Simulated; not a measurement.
# Thermal, flicker and telegraph noise of a field-effect transistor, step by step

A worked calculation. Computed by a small Python program that keeps every step. Command: `OMP_NUM_THREADS=1 python calculate.py 3008472 3008473 out.jsonl noise walk`. One thread of a shared host (Intel(R) Xeon(R) Processor @ 2.30GHz), about 0.01 s of CPU time with the checks. Intermediate numbers are printed to about 7 digits and carried at full precision; extremes and crossings named in words are read from the listed rows.

Strong inversion, threshold roll-off and channel-length modulation left out; noise sources are uncorrelated and are given as one-sided spectral densities.

Inputs (values chosen for the exercise, modelled on a high-k silicon transistor): width W = 1.3 micrometre; length L = 64 nm; electrical oxide thickness t = 1.3 nm; mobility mu = 91 cm^2/(V s); saturation velocity v_s = 1 1e7 cm/s; overdrive V_ov = 0.63 V; thermal noise factor gamma = 0.667; oxide trap density N_t = 3.6e+17 1/(eV cm^3); oxide barrier phi = 2.3 eV; oxide mass m_ox = 0.39 m_0; frequency f = 300 Hz; temperature T = 300 K.

Operating region: saturation. Flicker model: number fluctuation.

Constants: eps_0 = 8.8541878128e-12 F/m; hbar = 1.054571817e-34 J s; m_0 = 9.1093837015e-31 kg; e = 1.602176634e-19 C; k_B = 8.617333262e-05 eV/K; k_B = 1.380649e-23 J/K.

## Operating point

C_ox = 3.9 eps_0/t; V_c = 2 v_s L/mu; I = W C_ox v_s V_ov^2/(V_ov + V_c); g_m = W C_ox v_s V_ov (V_ov + 2 V_c)/(V_ov + V_c)^2; g_d0 = mu C_ox (W/L) V_ov.

C_ox = 2.656256 microfarad/cm^2

drain current I = 672.9613 microampere

g_m = 1805.950 microsiemens

g_d0 = 3093.252 microsiemens

## Flicker noise

Tunnelling length lambda = hbar/(2 sqrt(2 m_ox phi)); flat-band noise S_Vfb = e^2 k_B T lambda N_t/(W L C_ox^2 f). S_I = g_m^2 S_Vfb.

tunnelling length lambda = 1.030470 angstrom

S_Vfb = 1.397874e-12 V^2/Hz

flicker S_I = 4.559107e-18 A^2/Hz

flicker S_I/I^2 = 1.006699e-11 1/Hz

Caution: fewer than one trap per decade of time constant is active, so one device shows telegraph steps and the 1/f law is only a mean over many devices.

## Thermal noise and corner

Thermal: S_I = 4 k_B T gamma g_d0; input-referred S_V = S_I/g_m^2; corner f_c where flicker equals thermal. Total input noise from 1 Hz to f_c: sqrt(S_V,thermal [f_c ln(f_c/1 Hz) + f_c - 1 Hz]).

thermal S_I = 3.418265e-23 A^2/Hz

input-referred thermal noise = 3.237405 nV/sqrt(Hz)

corner frequency f_c = 4.001247e+07 Hz

input noise up to f_c = 88.09185 microvolt

full shot noise 2eI over thermal S_I = 6.308481

At f the noise is flicker dominated (f_c/f = 133000).

## How many traps?

Active traps per decade of time constant: N_dec = N_t k_B T W L lambda ln(10); a single trap at the interface shifts the threshold by e/(W L C_ox) and the current by g_m times that; tunnelling depth for frequency f, z = lambda ln(1/(2 pi f tau_0)), tau_0 = 1e-10 s.

traps per decade = 0.1837261

threshold step of one trap = 0.07249651 mV

current step of one trap = 0.01945507 %

depth probed at f = 1.595599 nm

With fewer than one trap per decade the spectrum is not a smooth 1/f but a few Lorentzians, seen in time as telegraph steps, and S_Vfb is only the mean over many devices. Caution: the probed depth exceeds the electrical oxide thickness, so in a plain SiO2 film traps would exchange with the gate and the 1/f law flattens.

## Telling the models apart

The formulas are those given above.

Against the overdrive:
```
V_ov (V)  I (microampere)  (g_m/I)^2 (1/V^2)  S_I/I^2 (1/Hz)  S_I/g_m^2 (V^2/Hz)
0.20               85.974           87.93872    1.229273e-10        1.397874e-12
0.25              130.280           54.70602    7.647214e-11        1.397874e-12
0.32              204.797           32.15825    4.495320e-11        1.397874e-12
0.40              305.825           19.77111    2.763753e-11        1.397874e-12
0.50              452.788           12.07913    1.688511e-11        1.397874e-12
0.63              672.961            7.20164    1.006699e-11        1.397874e-12
0.80             1001.546            4.18944    5.856314e-12        1.397874e-12
1.00             1434.864            2.51056    3.509448e-12        1.397874e-12
```

S_I/I^2 falls as V_ov^-2.13 at first and V_ov^-2.29 at the end; (g_m/I)^2 as V_ov^-2.13 and V_ov^-2.29. The two run parallel and the input-referred noise is flat: the mark of pure number fluctuation.

Checks made by the program: g_m against a numerical derivative of I (relative difference below 1e-10).
